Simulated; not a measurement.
Inside a calculation. Model: diffusion-limited precipitation (Ham) of oxygen in silicon, with curvature and internal gettering. Computed by a small Python program that keeps every step. Command: `OMP_NUM_THREADS=1 python calculate.py 3030501 3030502 out.jsonl oxyprecip walk`. One thread of a shared host (Intel(R) Xeon(R) Processor @ 2.30GHz), about 0.02 s of CPU time with the checks. Intermediate numbers are printed to about 6 digits and carried at full precision; extremes and crossings named in words are read from the listed rows.

N equal spheres grow from a supersaturated solution; each draws the steady flux of an isolated sphere, and the matrix concentration C falls as they grow.

Inputs (values chosen for the exercise, modelled on interstitial oxygen and iron in Czochralski silicon):

| quantity | value | unit |
|---|---|---|
| oxygen concentration C0 | 9.2e+17 | 1/cm^3 |
| solubility prefactor | 1e+23 | 1/cm^3 |
| solubility energy | 1.51 | eV |
| diffusion prefactor | 0.14 | cm^2/s |
| diffusion energy | 2.55 | eV |
| oxygen density in the precipitate C_p | 4.6e+22 | 1/cm^3 |
| interface energy gamma | 0.4 | J/m^2 |
| precipitate density N | 4.3e+09 | 1/cm^3 |
| starting radius r0 | 4.7 | nm |
| temperature T | 825 | C |
| time t | 1.8 | h |
| metal diffusion prefactor | 0.00084 | cm^2/s |
| metal diffusion energy | 0.688 | eV |
| gettering temperature T_g | 400 | C |

Constants: k_B = 8.617333262e-05 eV/K; k_B = 1.380649e-23 J/K.

## Solubility, diffusivity and critical radius

C* and D are prefactor x exp(-energy/(k_B T)); S = C0/C*; capillary length l = 2 gamma/(C_p k_B T); critical radius r_c = l/ln S (strain ignored). Temperatures in kelvin are T(C) + 273.15.

solubility C* = 1.17518e+16 1/cm^3

diffusivity D = 2.77539e-13 cm^2/s

supersaturation S = 78.2859

capillary length l = 1.14706 nm

critical radius r_c = 0.263066 nm

r0 is 17.87 times r_c, so the particles grow. Caution: a critical radius of a few angstrom is a cluster of a few atoms, where a continuum interface energy is only a guide.

## Ham scales

Final radius without curvature: r_f = (r0^3 + 3 (C0 - C*)/(4 pi N C_p))^(1/3); time constant tau = 1/(4 pi N D r_f). Early law: r^2 = r0^2 + 2 D t (C0 - C*)/C_p.

final radius r_f = 103.112 nm

time constant tau = 1796.33 h

radius from the early law = 5.40295 nm

## Growth for the time t

dr/dt = D (C - C* exp(l/r))/(C_p r), C = C0 - (4 pi/3) N C_p (r^3 - r0^3), integrated adaptively (tolerance 1e-10); oxygen precipitated = C0 - C, its share of the excess = (C0 - C)/(C0 - C*).

radius r = 5.40077 nm

oxygen precipitated = 4.44996e+13 1/cm^3

share of the excess precipitated = 4.89950e-05

t/tau = 0.00100: depletion is not yet felt.

## Full kinetics against the limiting laws

Share precipitated = (4 pi/3) N C_p (r^3 - r0^3)/(C0 - C*). Early law as above; Avrami form 1 - exp(-(2t/(3 tau))^(3/2)), which has the early slope for r0 = 0; late law 1 - share proportional to exp(-t/tau). Early-law shares above 1 are formal, as that law ignores depletion.

Course of precipitation:

| t/tau | t (h) | r (nm) | share, full | share, early law | share, Avrami |
|---|---|---|---|---|---|
| 0.03 | 53.89 | 15.300 | 3.17255e-03 | 3.18560e-03 | 2.82443e-03 |
| 0.10 | 179.63 | 26.925 | 1.77126e-02 | 1.79287e-02 | 1.70660e-02 |
| 0.20 | 359.27 | 37.557 | 4.82326e-02 | 4.97319e-02 | 4.75203e-02 |
| 0.40 | 718.53 | 52.006 | 1.28222e-01 | 1.39217e-01 | 1.28645e-01 |
| 0.70 | 1257.43 | 66.420 | 2.67211e-01 | 3.20816e-01 | 2.72975e-01 |
| 1.00 | 1796.33 | 76.295 | 4.05047e-01 | 5.46757e-01 | 4.19770e-01 |
| 1.50 | 2694.49 | 86.989 | 6.00400e-01 | 1.00298e+00 | 6.32121e-01 |
| 2.00 | 3592.65 | 93.359 | 7.42216e-01 | 1.54303e+00 | 7.85533e-01 |
| 3.00 | 5388.98 | 99.526 | 8.99233e-01 | 2.83261e+00 | 9.40894e-01 |
| 4.00 | 7185.30 | 101.790 | 9.62013e-01 | 4.35944e+00 | 9.87153e-01 |

The share grows as t^1.45 between the second and third rows (3/2 for negligible r0). The early law is within 10 % in 4 of the 10 rows. Between the last rows 1 - share decays at a rate 0.98/tau (1/tau in the late limit without curvature). The Avrami form gives 0.632 against 0.600 at 1.5 tau and 0.987 against 0.962 at 4 tau; its exponent keeps growing as t^(3/2), and it leaves out the curvature that keeps some oxygen in solution.

## Gettering of a fast metal

The precipitates act as perfect sinks: tau_g = 1/(4 pi N r D_m) with r after the time t, D_m = prefactor x exp(-energy/(k_B T_g)); mean spacing N^(-1/3).

metal diffusivity D_m = 5.93364e-09 cm^2/s

gettering time tau_g = 5774.90 s

mean spacing = 6.14956 um

Caution: one size class, no nucleation, no strain and no self-interstitials: real distributions coarsen, and the sinks work only while the metal is supersaturated.

Checks made by the program: integration without curvature against Ham's closed form (relative difference 2e-10).
